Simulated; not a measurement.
Transient enhanced diffusion after implantation: plus-n interstitials, dissolving clusters and loss to the surface: one step, computed by a small program. Command: `OMP_NUM_THREADS=1 python calculate.py 3007834 3007835 out.jsonl ted walk`. One thread of a shared host (Intel(R) Xeon(R) Processor @ 2.30GHz), about 0.01 s of CPU time with the checks.

The implant leaves n Q interstitials in clusters at depth R_p. While clusters last they hold the free interstitials at a supersaturation S = C_I/C_I*; interstitials drain to the surface, and the part f_I of the dopant diffusion that uses interstitials speeds up in proportion to S.

Task: Duration and total effect at this temperature. The clusters last tau = n Q/J. If they dissolve fully at this T, the extra budget is (D/D* - 1) D* tau.

Inputs (values chosen for the exercise, modelled on phosphorus in silicon): implant dose Q = 1e+14 1/cm^2; interstitials kept per ion n = 2; anneal (peak) temperature T = 725 C.

Anneal: isothermal.

flux J = 3.947625e+10 1/(cm^2 s)

enhancement D/D* = 8968.123

equilibrium diffusivity D* = 1.042523e-18 cm^2/s

Give: duration tau; extra budget if complete.

Result:

duration tau = 5066 s

extra budget if complete = 4.736e-11 cm^2
